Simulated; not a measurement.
Inside a calculation. Model: interdiffusion of a quantum well during annealing: blurred potential and shift of the confined levels. Computed by a small Python program that keeps every step. Command: `OMP_NUM_THREADS=1 python calculate.py 3011875 3011876 out.jsonl qwi walk`. One thread of a shared host (Intel(R) Xeon(R) Processor @ 2.30GHz), about 0.07 s of CPU time with the checks. Intermediate numbers are printed to about 6 digits and carried at full precision; extremes and crossings named in words are read from the listed rows.

A square well of width w is blurred by Fick diffusion with a constant coefficient; band offsets are linear in composition, masses are uniform, and strain and excitons are ignored.

Inputs (values chosen for the exercise, modelled on GaAs in AlGaAs): well width w = 7.3 nm; electron mass m_e = 0.0659 m_0; hole mass m_h = 0.386 m_0; conduction offset V_c = 0.25 eV; valence offset V_v = 0.14 eV; prefactor D0 = 350 cm^2/s; activation energy E = 3.78 eV; anneal temperature T = 800 C; anneal time t = 23 s.

Constants: k_B = 8.617333262e-05 eV/K; hbar^2/(2 m_0) = 3.80998212 eV angstrom^2.

## Diffusion length

D = D0 exp(-E/(k_B T)); L = sqrt(D t); share of well material at the centre erf(w/(4L)); 1 nm = 1e-7 cm. Temperatures in kelvin are T(C) + 273.15.

diffusivity D = 6.19800e-16 cm^2/s

diffusion length L = 1.19396 nm

ratio L/w = 0.163556

share at the centre = 0.969356

## Levels before the anneal

Square well, ground state: take the lowest root of k tan(k w/2) = kappa, k^2 = E/c, kappa^2 = (V - E)/c, c = hbar^2/(2m) with hbar^2/(2 m_0) in eV angstrom^2.

electron level before the anneal = 52.1665 meV

hole level before the anneal = 12.0153 meV

Caution: the well mass is used in the barriers too; a heavier barrier mass would lower these levels.

## Levels after the anneal

With L = sqrt(D t) and the share at the centre erf(w/(4L)). After the anneal: V(z) = V {1 - (1/2)[erf((w/2 - z)/(2L)) + erf((w/2 + z)/(2L))]}, energies counted from the original well bottom. Finite differences on 3000 points over |z| < w/2 + 6L + 25 nm; shifts are taken against the same grid with cell-averaged square steps. Rise of the bottom = V (1 - share at the centre). Overlap = |<electron|hole>|^2.

shift of the electron level = 24.243 meV

shift of the hole level = 13.794 meV

blue shift of the transition = 38.038 meV

rise of the gap at the centre = 11.9512 meV

overlap = 0.9479

The centre has taken up barrier material, but the rounded edges still matter more.

## Shift against diffusion length

First-order estimate for small L: the shift is 2 L^2 V |d(psi^2)/dz| at an edge, with psi the normalised square-well state: psi^2 = cos^2(k z)/(w/2 + 1/kappa) inside, so |d(psi^2)/dz| = k sin(k w)/(w/2 + 1/kappa).

Shifts (meV):
```
L/w   L (nm)  share at the centre  electron    hole      sum  first-order sum
0.02   0.146                    1      0.46   0.236    0.696         0.743096
0.04   0.292                    1     1.759   0.889    2.647          2.97238
0.07   0.511             1.000000      5.09   2.574    7.664          9.10292
0.1     0.73             0.999593     9.924   5.149   15.073          18.5774
0.15   1.095             0.981578    20.819  11.608   32.427          41.7991
0.2     1.46             0.922900    33.992  20.279    54.27          74.3096
0.3     2.19             0.761407    60.499  38.702     99.2          167.197
0.45   3.285             0.567942    91.071  59.926  150.998          376.192
0.7     5.11             0.386495   121.452    80.4  201.851          910.292
1        7.3             0.276326   141.173  93.275  234.448          1857.74
```

The sum grows as L^1.93 between the first rows (L^2, linear in time, in first order) and as L^0.42 between the last, as it bends towards the limit V_c + V_v less the original levels, 325.8 meV. The first-order form is off by +7 % in the first row and +23 % at L/w = 0.1; it needs L well below the decay length 1/kappa. At L/w = 0.2 the hole level has moved by the larger share of its offset (14.5 % for the hole, 13.6 % for the electron).

Checks made by the program: finite differences against the square-well equation (relative difference 4e-07).
